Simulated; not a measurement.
What moves the results: WKB tunnelling through a gate dielectric with a two-band (Franz) dispersion. A value that a table varies takes the place of the one given here.

At depth x the conduction edge lies u(x) = phi - V x/t above the electron. Parabolic: kappa = sqrt(m u/c). Franz: kappa = sqrt(m u (1 - u/Eg)/c), which vanishes at both band edges. c = hbar^2/2m0. T = exp(-2 integral of kappa dx) over the region u > 0; no image force, no prefactor, zero transverse momentum. The region ends at x_e = min(t, phi t/V); x_e < t is the Fowler-Nordheim regime.

Constants: hbar^2/2m0 = 3.80998211 eV angstrom^2.

Parameters, chosen for this exercise (of the size used for SiO2 on silicon; the results hold for these values, not for the real material):
- Eg = 9.16 eV (gap of the dielectric)
- phi = 3.13 eV (barrier above the electron energy at the emitter)
- m = 0.51 m0 (mass at the conduction edge)
- V = 0.9 V (voltage across the layer)
- t = 21 angstrom (thickness)
- EOT = 12 angstrom (equivalent oxide thickness)

## Thickness

The same voltage across layers of other thickness. The last column is the thickness that changes T by a factor of ten, ln(10)/(2 I/t).

Transmission:
```
t (angstrom)  field (MV/cm)  T parabolic   T Franz  angstrom per decade, Franz
8                     11.25     6.97e-05  0.000322                       2.291
10                     9.00     6.36e-06  4.31e-05                       2.291
12                     7.50     5.81e-07  5.78e-06                       2.291
15                     6.00     1.61e-08  2.83e-07                       2.291
20                     4.50     4.05e-11  1.86e-09                       2.291
25                     3.60     1.02e-13  1.22e-11                       2.291
30                     3.00     2.58e-16  8.01e-14                       2.291
40                     2.25     1.64e-21  3.46e-18                       2.291
```

At fixed voltage the exponent is proportional to t: T falls tenfold for each 2.29 angstrom. The ratio of Franz to parabolic grows with t, from 4.62 at 8 to 2.11e+03 at 40 angstrom.

## Voltage

The same layer at other voltages.

Exponents 2 I and transmission:
```
V (V)      shape  x_e (angstrom)  2 I parabolic  2 I Franz   T Franz
0.25   trapezoid           21.00         26.636     21.832  3.30e-10
0.50   trapezoid           21.00         26.069     21.578  4.25e-10
1.00   trapezoid           21.00         24.882     20.978  7.75e-10
1.50   trapezoid           21.00         23.606     20.239  1.62e-09
2.00   trapezoid           21.00         22.211     19.330  4.03e-09
3.00   trapezoid           21.00         18.749     16.674  5.73e-08
4.00    triangle           16.43         14.182     12.625  3.29e-06
5.00    triangle           13.15         11.346     10.100  4.11e-05
6.00    triangle           10.96          9.455      8.417  0.000221
```

While the barrier is a trapezoid T rises by a factor 174 from 0.25 to 3 V. Beyond V = phi = 3.13 V the path shortens and the exponent falls as 1/V: from 4 to 6 V it goes from 12.63 to 8.42, the ratio 0.667 = 4/6. The last row means 28.6 MV/cm; rows above about 12 MV/cm are past breakdown.

## Which dielectric leaks least at equal capacitance

Dielectrics, values chosen for the exercise:
```
layer           Eg (eV)  phi (eV)  m (m0)   eps
A (hBN-like)          6      2.05    0.56   3.7
B (Al2O3-like)      7.1      2.25    0.29   8.8
C (Si3N4-like)      5.1      2.02    0.48     7
D (HfO2-like)       5.7      1.48    0.19  22.8
E (AlN-like)        6.1      1.65    0.32   9.1
```

Each layer has t = EOT eps/3.9. The figure of merit is eps sqrt(m phi), which sets the exponent at low voltage.

At equal EOT:
```
layer           t (angstrom)  eps sqrt(m phi)  2 I Franz         T
A (hBN-like)           11.38             3.96       9.40  8.30e-05
B (Al2O3-like)         27.08             7.11      17.24  3.27e-08
C (Si3N4-like)         21.54             6.89      15.82  1.34e-07
D (HfO2-like)          70.15            12.09      28.43  4.49e-13
E (AlN-like)           28.00             6.61      15.79  1.39e-07
```

D (HfO2-like) leaks least and A (hBN-like) most, 8.3 decades apart. The figure of merit gives the same order. In an SiO2 layer of this EOT the field would be 8 MV/cm.

## What each parameter does

Exponents 2 I in closed form. Each row changes one parameter from the base and keeps the others.

Results:
```
case               2 I parabolic  2 I Franz  log10 T Franz
base                      25.126     21.108         -9.167
Eg = 10.076 eV            25.126     21.505         -9.340
phi = 3.443 eV            26.559     21.768         -9.454
m = 0.561 m0              26.353     22.139         -9.615
t = 18.9 angstrom         22.614     18.998         -8.251
V = 0.99 V                24.907     20.991         -9.116
```

The largest shifts from the base row, up to three for each result and ties (the steps differ in size, so this ranks the rows, not the parameters). 2 I parabolic: t -2.513, phi +1.433, m +1.226; unchanged at the printed digits by Eg. 2 I Franz: t -2.111, m +1.030, phi +0.659. log10 T Franz: t +0.917, m -0.447, phi -0.286. The exponent is linear in t and goes as sqrt(m); Eg enters the two-band form alone.

Computed by a small Python program: `OMP_NUM_THREADS=1 python calculate.py 1481042 1481043 out.jsonl` (the numbers bound the seed that draws the inputs); one thread of a shared host (Intel(R) Xeon(R) Processor @ 2.30GHz), about 0.01 s for the whole set of steps.
